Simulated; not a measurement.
# Changing the carrier energy E

Model: scattering rates of a carrier in a spherical band by Fermi's golden rule. Computed by a small Python program. Command: `OMP_NUM_THREADS=1 python calculate.py 3012233 3012234 out.jsonl scatter sweep`. One thread of a shared host (Intel(R) Xeon(R) Processor @ 2.30GHz), about 0.01 s of CPU time with the checks.

For isotropic or elastic processes the rate listed is the momentum relaxation rate; for polar optical scattering the out-scattering rate W and the momentum rate W (1 - (k'/k) <cos>) differ. Transfer to upper valleys is left out, so total rates above their minima (about 0.3 eV in GaAs) are too low.

Inputs (values chosen for the exercise, modelled on InP):

| quantity | value | unit |
|---|---|---|
| effective mass m | 0.075 | m_0 |
| static permittivity eps_s | 12.5 | - |
| high-frequency permittivity eps_inf | 9.6 | - |
| density rho | 4810 | kg/m^3 |
| sound velocity v_l | 5100 | m/s |
| acoustic deformation potential D_A | 6 | eV |
| optical phonon energy hbar w | 42.8 | meV |
| piezoelectric coupling K | 0.012 | - |
| ionised impurity density N_I | 4e+16 | 1/cm^3 |
| temperature T | 400 | K |

Crystal: polar. Band: parabolic. Impurity formula: Conwell-Weisskopf. Further scattering: none.

Constants: m_0 = 9.1093837015e-31 kg; e = 1.602176634e-19 C; hbar = 1.054571817e-34 J s; k_B = 1.380649e-23 J/K; eps_0 = 8.8541878128e-12 F/m; k_B = 8.617333262e-05 eV/K; hbar = 6.582119569e-16 eV s.

Method:
- Parabolic band: E = hbar^2 k^2/(2 m), speed v = hbar k/m, states per spin, volume and energy g(E) = m k/(2 pi^2 hbar^2). Masses are multiplied by m_0 and all formulas are in SI units.
- Acoustic deformation potential (elastic, equipartition, absorption and emission together): 1/tau = 2 pi k_B T D_A^2 g(E)/(hbar rho v_l^2).
- Singly charged impurities, momentum relaxation: 1/tau = N_I e^4 m (1 + 2 alpha E) Phi/(8 pi (eps_s eps_0)^2 hbar^3 k^3), with alpha = 0 for a parabolic band.
- Conwell-Weisskopf: Phi = ln(1 + y^2), y = 4 pi eps_s eps_0 E N_I^(-1/3)/e^2 (largest impact parameter N_I^(-1/3)/2).
- Phonon occupation N_q = 1/(exp(hbar w/(k_B T)) - 1).
- Polar optical, unscreened: W = e^2 w (1/eps_inf - 1/eps_s) m (1 + 2 alpha E') ln|(k + k')/(k - k')| / (4 pi eps_0 hbar^2 k), times N_q for absorption (E' = E + hbar w) and N_q + 1 for emission (E' = E - hbar w > 0), with alpha = 0 for a parabolic band; mean cosine of the angle <cos> = (k^2 + k'^2)/(2 k k') - 1/ln|(k + k')/(k - k')|.
- Momentum rate of a polar process: W (1 - (k'/k) <cos>).
- Piezoelectric (elastic, unscreened, momentum relaxation): 1/tau = e^2 K^2 k_B T m (1 + 2 alpha E)/(2 pi eps_s eps_0 hbar^3 k), with alpha = 0 for a parabolic band.
- Rates add: 1/tau_m is the sum, and the mean free path is v tau_m.

One run for each value:

| carrier energy E (meV) | acoustic rate (1/s) | ionised-impurity rate (1/s) | momentum relaxation time tau_m (fs) | speed v (m/s) | mean free path (nm) |
|---|---|---|---|---|---|
| 5.0 | 7.5042e+10 | 4.9012e+12 | 142.79 | 1.5314e+05 | 21.87 |
| 8.3 | 9.6685e+10 | 4.0441e+12 | 163.33 | 1.9730e+05 | 32.23 |
| 14.0 | 1.2557e+11 | 2.8475e+12 | 204.62 | 2.5625e+05 | 52.43 |
| 23.0 | 1.6095e+11 | 1.8418e+12 | 261.37 | 3.2844e+05 | 85.85 |
| 39.0 | 2.0958e+11 | 1.0773e+12 | 335.54 | 4.2769e+05 | 143.51 |
| 65.0 | 2.7057e+11 | 6.1132e+11 | 87.78 | 5.5214e+05 | 48.46 |
| 110.0 | 3.5198e+11 | 3.2964e+11 | 99.60 | 7.1828e+05 | 71.54 |
| 180.0 | 4.5025e+11 | 1.8075e+11 | 123.88 | 9.1882e+05 | 113.82 |
| 300.0 | 5.8128e+11 | 9.5230e+10 | 156.92 | 1.1862e+06 | 186.14 |
| 500.0 | 7.5042e+11 | 4.9476e+10 | 194.84 | 1.5314e+06 | 298.37 |

Over the rows, acoustic rate (1/s) rises from 7.50e10 to 7.50e11 (exponent d ln y / d ln x about 0.50 throughout); ionised-impurity rate (1/s) falls from 4.90e12 to 4.95e10 (exponent d ln y / d ln x -0.38 between the first rows and -1.3 between the last); momentum relaxation time tau_m (fs) lies between 87.8 and 336 without a single trend. The exponent of acoustic rate stays at 0.50: the rate follows g(E), which grows as E^(1/2) in a parabolic band. Optical emission sets in at 42.8 meV.

Caution (rows 5.00): hbar/tau is more than half the carrier energy, so the golden rule and a sharp energy lose their meaning.

Extremes, crossings and ranges named in words are read from the listed rows.
